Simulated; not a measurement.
Rectangular fin or nanosheet with a gate all round, subbands and threshold shift from confinement: two steps of the calculation.

Undoped body with a flat potential across it, hard walls, transport along x. One isotropic valley (g = 1, mx = my = mz = me). Non-parabolicity enters the subband edges through E (1 + al E) = gamma, so E = 2 gamma/(1 + sqrt(1 + 4 al gamma)); motion within a subband is taken as parabolic with the band-edge mass. Energies are counted from the bulk band edge.

Values chosen for this exercise; masses close to those of GaN: temperature T = 300 K; mass at the band edge me = 0.201 m0; non-parabolicity al = 0.18 1/eV; width (along y) t = 3.4 nm; widening of the box by penetration into the insulator dl = 0.2 nm; height (along z) H = 13.6 nm.

Constants: q = 1.602176634e-19 C, kB = 1.380649e-23 J/K, hbar = 1.054571817e-34 J s, m0 = 9.1093837015e-31 kg, Vt = kB T/q, hbar^2/(2 m0) = 0.0380998212 eV nm^2. Results are converted to the units shown.

Task 1. Lowest subbands. gamma = C pi^2 [a^2/(my (t + dl)^2) + b^2/(mz (H + dl)^2)], C = hbar^2/(2 m0). List the 7 lowest, labelled by quantum numbers, with degeneracy g and N_k: N_k = g sqrt(2 mx m0 kB T/(pi hbar^2)).

Find: E_k; g; N_k.

Result 1.

```
subband	E_k (eV)	g	N_k (cm^-1)
1,1	0.1501	1	2.084e6
1,2	0.1779	1	2.084e6
1,3	0.2238	1	2.084e6
1,4	0.2867	1	2.084e6
1,5	0.3658	1	2.084e6
1,6	0.4599	1	2.084e6
2,1	0.5356	1	2.084e6
```

Task 2. Threshold shift. Each subband has N_k = g sqrt(2 mx m0 kB T/(pi hbar^2)); without degeneracy n = exp(EF/Vt) sum N_k exp(-E_k/Vt). Classical value Nc times t H, Nc = sum over valleys of 2 g (m m0 kB T/(2 pi hbar^2))^1.5 with m = (mx my mz)^(1/3). Threshold shift dVT = Vt ln(classical value/sum N_k exp(-E_k/Vt)). Use the subbands listed.

```
subband	E_k (eV)	N_k (cm^-1)
1,1	0.15011874	2.0835729e6
1,2	0.17794614	2.0835729e6
1,3	0.22375187	2.0835729e6
1,4	0.28672988	2.0835729e6
1,5	0.36584826	2.0835729e6
1,6	0.45992399	2.0835729e6
2,1	0.53559485	2.0835729e6
```

Wanted: shares; sum N_k exp(-E_k/Vt); Nc; classical value; dVT.

Result 2.

shares, subband 1,1 to 2,1 (%): 71.221  24.273  4.127  0.361  0.017  0.000  0.000
sum N_k exp(-E_k/Vt) = 8796.6 cm^-1
Nc = 2.2613e18 cm^-3
classical value = 1.0456e6 cm^-1
dVT = 123.52 mV

Numbers from a small program (`OMP_NUM_THREADS=1 python calculate.py 2350115 2350116 out.jsonl`; about 0.1 s on one thread of a shared Intel Xeon 2.30GHz).
